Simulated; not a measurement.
# Changing the seed temperature T

Model: sublimation growth of silicon carbide: vapour species, transport through an inert gas, growth rate and heat balance. Computed by a small Python program. Command: `OMP_NUM_THREADS=1 python calculate.py 3120553 3120554 out.jsonl pvt sweep`. One thread of a shared host (Intel(R) Xeon(R) Processor @ 2.30GHz), about 0.01 s of CPU time with the checks.

One-dimensional transport from source to seed; both surfaces are in equilibrium with SiC and carbon. Silicon is in excess in the vapour, so the carbon flux sets the growth. Molar volume of SiC 12.47 cm^3/mol; masses 28.09, 68.18 and 52.11 g/mol for Si, Si2C and SiC2.

Inputs (values chosen for the exercise, of the order of those over SiC in contact with graphite):
```
quantity                         value    unit
A(Si)                            12.81       -
B(Si)                            27470       K
A(Si2C)                           14.9       -
B(Si2C)                          34130       K
A(SiC2)                          15.05       -
B(SiC2)                          34140       K
source less seed temperature        55       K
gap L                             0.47      cm
inert gas pressure p               240      Pa
diffusivity at 273 K and 1e5 Pa    0.1  cm^2/s
temperature exponent of D         1.85       -
sticking coefficient alpha        0.18       -
boule length                       3.9      cm
```

Constants: k_B = 1.380649e-23 J/K; u = 1.6605390666e-27 kg; N_A = 6.02214076e+23 1/mol.

Method:
- log10(p_i/Pa) = A_i - B_i/T.
- Si/C = (p_Si + 2 p_Si2C + p_SiC2)/(p_Si2C + 2 p_SiC2); the carbon carried is p_Si2C + 2 p_SiC2.
- D = D0 (T_m/273)^n (1e5/p) at the mean temperature T_m. Flux of species i: J_i = (p_source - p_seed)/(R_d + R_i), R_d = k_B T_m L/D, R_i = 2 sqrt(2 pi m_i k_B T_m)/alpha for the two surfaces. Growth rate = (J_Si2C + 2 J_SiC2) V_m/N_A.
- Excess silicon = (J_Si + 2 J_Si2C + J_SiC2)/(J_Si2C + 2 J_SiC2) - 1.

One run for each value; columns: (1) seed temperature T (K); (2) growth rate (mm/h); (3) Si/C in the vapour at the seed; (4) excess silicon per SiC grown; (5) total at the source (Pa):
```
(1)          (2)     (3)     (4)         (5)
2150  2.0323e-02  3.5773  2.2912  2.8817e+00
2219  5.7555e-02  3.0432  1.8283  7.2367e+00
2288  1.5290e-01  2.6386  1.4737  1.7348e+01
2356  3.7821e-01  2.3315  1.2019  3.9392e+01
2425  8.9902e-01  2.0883  0.9847  8.7086e+01
2494  2.0346e+00  1.8965  0.8118  1.8569e+02
2562  4.3536e+00  1.7454  0.6746  3.7892e+02
2631  9.0388e+00  1.6217  0.5612  7.5742e+02
2700  1.8058e+01  1.5209  0.4683  1.4701e+03
```

Over the rows, growth rate (mm/h) rises from 0.0203 to 18.1 (exponent d ln y / d ln x 33 between the first rows and 27 between the last); Si/C in the vapour at the seed falls from 3.58 to 1.52 (exponent d ln y / d ln x -5.1 between the first rows and -2.5 between the last); excess silicon per SiC grown falls from 2.29 to 0.468 (exponent d ln y / d ln x about -7.0 throughout). A line of ln(rate) against 1/(k_B T) (k_B = 8.617333e-5 eV/K) gives an apparent activation energy of 6.18 eV, against ln(10) k_B B = 6.77 eV for SiC2. Si/C falls on heating because the carbon species have the larger B.

Caution (rows 2420, 2490, 2560, 2630, 2700): the vapour is not dilute in the inert gas, so convective (Stefan) flow, left out here, raises the flux. Caution (rows 2560, 2630, 2700): rates of several mm/h are above those at which good crystals are usually grown; heat removal and polytype stability then limit.
